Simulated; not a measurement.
# Raising the compensation

Model: heavy doping: band filling, gap narrowing, band tails and the effective intrinsic density. Computed by a small Python program. Command: `OMP_NUM_THREADS=1 python calculate.py 3030599 3030600 out.jsonl gapnarrow sweep`. One thread of a shared host (Intel(R) Xeon(R) Processor @ 2.30GHz), about 0.03 s of CPU time with the checks.

An n-type crystal above its Mott density, with all dopants ionised: n = N_D - N_A, ionised centres N_I = N_D + N_A. Valleys are taken as spherical with mass m_e.

Inputs (values chosen for the exercise, modelled on beta-Ga2O3): gap E_g = 4.81 eV; electron mass m_e = 0.273 m_0; valleys M_c = 1; dielectric constant eps = 9.91; donor density N_D = 4.6e+19 cm^-3; temperature T = 300 K.

Conduction band: parabolic.

Constants: a_0 = 0.529177210903 angstrom; Ry = 13.605693123 eV; k_B = 8.617333262e-05 eV/K; hbar^2/(2 m_0) = 3.80998212 eV angstrom^2; e = 1.602176634e-19 C; eps_0 = 8.8541878128e-12 F/m; e^2/(4 pi eps_0) = 14.39964548 eV angstrom.

Method:
- n = N_D (1 - ratio); Ry* = Ry m_e/eps^2, a* = a_0 eps/m_e; r_s = (3/(4 pi n))^(1/3)/a*; k_F = (3 pi^2 n/M_c)^(1/3); Mott density (0.26/a*)^3.
- n = M_c (1/(2 pi^2)) (m_e/(hbar^2/2m_0))^(3/2) int sqrt(E) f dE, f = 1/(1 + exp((E - E_F)/k_B T)); trapezoid rule in t = sqrt(E/k_B T), step 0.02 up to 12; E_F by bisection from the band edge.
- At T = 0, E_F = (hbar^2/2m_0) k_F^2/m_e; dn/dE_F uses f (1 - f)/k_B T in place of f.
- Screening: q^2 = (e/(eps eps_0)) dn/dE_F. Exchange lowers the conduction band by (1/pi) k_F e^2/(4 pi eps_0 eps) (T = 0 Hartree-Fock at k_F, taken as a rigid shift). Screening raises the valence band by (q/2) e^2/(4 pi eps_0 eps) (static Coulomb hole). The narrowing is the sum; electron correlation and carrier-ion shifts are left out. Root-mean-square potential of randomly placed ions: V_rms = (e^2/(4 pi eps_0 eps)) sqrt(2 pi N_I/q).

One run for each value; columns: (1) compensation ratio N_A/N_D; (2) E_F above the band edge (meV); (3) V_rms (meV); (4) screening length 1/q (angstrom); (5) gap narrowing (meV):
```
(1)     (2)    (3)    (4)    (5)
0.00  168.1   84.8  11.79  112.9
0.10  156.2   89.8  12.02  109.9
0.20  143.8   94.9  12.29  106.7
0.35  124.1  102.6  12.79  101.2
0.50  102.4  111.1  13.49   94.6
0.65   77.7  121.2  14.60   85.9
0.80   47.1  136.1  16.87   73.0
0.90   18.0  156.2  21.04   58.3
```

Over the rows, E_F above the band edge (meV) falls from 168 to 18.0; V_rms (meV) rises from 84.8 to 156; screening length 1/q (angstrom) rises from 11.8 to 21.0. Compensation removes screening electrons and adds ions, so V_rms/E_F goes from 0.50 to 8.66.

Caution (rows 0, 0.100, 0.200, 0.350): the screening length is well below a*, where static Thomas-Fermi screening overstates the Coulomb hole. Caution (rows 0.500, 0.650, 0.800, 0.900): V_rms exceeds both E_F and k_B T, so band tails reshape the edge. Caution (rows 0.650, 0.800, 0.900): r_s is above 1.2, where these high-density terms are rough. Caution (rows 0.800, 0.900): E_F is less than 2 k_B T above the edge: the T = 0 exchange term overstates the shift, and an absorption edge at k_F has no meaning.
